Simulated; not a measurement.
Worked calculation: diffusion-limited precipitation (Ham) of oxygen in silicon, with curvature and internal gettering. Computed by a small Python program that keeps every step. Command: `OMP_NUM_THREADS=1 python calculate.py 3022812 3022813 out.jsonl oxyprecip walk`. One thread of a shared host (Intel(R) Xeon(R) Processor @ 2.30GHz), about 0.02 s of CPU time with the checks. Intermediate numbers are printed to about 5 digits and carried at full precision; extremes and crossings named in words are read from the listed rows.

N equal spheres grow from a supersaturated solution; each draws the steady flux of an isolated sphere, and the matrix concentration C falls as they grow.

Inputs (values chosen for the exercise, modelled on interstitial oxygen and iron in Czochralski silicon): oxygen concentration C0 = 9.5e+17 1/cm^3; solubility prefactor = 8.4e+22 1/cm^3; solubility energy = 1.52 eV; diffusion prefactor = 0.15 cm^2/s; diffusion energy = 2.54 eV; oxygen density in the precipitate C_p = 4.6e+22 1/cm^3; interface energy gamma = 0.42 J/m^2; precipitate density N = 1e+11 1/cm^3; starting radius r0 = 1.2 nm; temperature T = 900 C; time t = 1.4 h; metal diffusion prefactor = 0.0009 cm^2/s; metal diffusion energy = 0.666 eV; gettering temperature T_g = 300 C.

Constants: k_B = 8.617333262e-05 eV/K; k_B = 1.380649e-23 J/K.

## Solubility, diffusivity and critical radius

C* and D are prefactor x exp(-energy/(k_B T)); S = C0/C*; capillary length l = 2 gamma/(C_p k_B T); critical radius r_c = l/ln S (strain ignored). Temperatures in kelvin are T(C) + 273.15.

solubility C* = 2.4800e+16 1/cm^3

diffusivity D = 1.8383e-12 cm^2/s

supersaturation S = 38.306

capillary length l = 1.1274 nm

critical radius r_c = 0.30925 nm

r0 is 3.88 times r_c, so the particles grow. Caution: a critical radius of a few angstrom is a cluster of a few atoms, where a continuum interface energy is only a guide.

## Ham scales

Final radius without curvature: r_f = (r0^3 + 3 (C0 - C*)/(4 pi N C_p))^(1/3); time constant tau = 1/(4 pi N D r_f). Early law: r^2 = r0^2 + 2 D t (C0 - C*)/C_p.

final radius r_f = 36.347 nm

time constant tau = 33.083 h

radius from the early law = 6.2217 nm

## Growth for the time t

dr/dt = D (C - C* exp(l/r))/(C_p r), C = C0 - (4 pi/3) N C_p (r^3 - r0^3), integrated adaptively (tolerance 1e-10); oxygen precipitated = C0 - C, its share of the excess = (C0 - C)/(C0 - C*).

radius r = 6.1856 nm

oxygen precipitated = 4.5270e+15 1/cm^3

share of the excess precipitated = 0.0048930

t/tau = 0.0423: depletion is not yet felt.

## Full kinetics against the limiting laws

Share precipitated = (4 pi/3) N C_p (r^3 - r0^3)/(C0 - C*). Early law as above; Avrami form 1 - exp(-(2t/(3 tau))^(3/2)), which has the early slope for r0 = 0; late law 1 - share proportional to exp(-t/tau). Early-law shares above 1 are formal, as that law ignores depletion.

Course of precipitation:
```
t/tau   t (h)  r (nm)  share, full  share, early law  share, Avrami
0.03     0.99   5.246   2.9705e-03        3.0267e-03     2.8244e-03
0.10     3.31   9.397   1.7247e-02        1.7601e-02     1.7066e-02
0.20     6.62  13.166   4.7496e-02        4.9248e-02     4.7520e-02
0.40    13.23  18.277   1.2711e-01        1.3851e-01     1.2865e-01
0.70    23.16  23.370   2.6578e-01        3.1987e-01     2.7297e-01
1.00    33.08  26.859   4.0351e-01        5.4562e-01     4.1977e-01
1.50    49.62  30.638   5.9891e-01        1.0016e+00     6.3212e-01
2.00    66.17  32.889   7.4089e-01        1.5414e+00     7.8553e-01
3.00    99.25  35.070   8.9822e-01        2.8307e+00     9.4089e-01
4.00   132.33  35.870   9.6117e-01        4.3572e+00     9.8715e-01
```

The share grows as t^1.46 between the second and third rows (3/2 for negligible r0). The early law is within 10 % in 4 of the 10 rows. Between the last rows 1 - share decays at a rate 0.96/tau (1/tau in the late limit without curvature). The Avrami form gives 0.632 against 0.599 at 1.5 tau and 0.987 against 0.961 at 4 tau; its exponent keeps growing as t^(3/2), and it leaves out the curvature that keeps some oxygen in solution.

## Gettering of a fast metal

The precipitates act as perfect sinks: tau_g = 1/(4 pi N r D_m) with r after the time t, D_m = prefactor x exp(-energy/(k_B T_g)); mean spacing N^(-1/3).

metal diffusivity D_m = 1.2532e-09 cm^2/s

gettering time tau_g = 1026.6 s

mean spacing = 2.1544 um

Caution: one size class, no nucleation, no strain and no self-interstitials: real distributions coarsen, and the sinks work only while the metal is supersaturated.

Checks made by the program: integration without curvature against Ham's closed form (relative difference 2e-10).
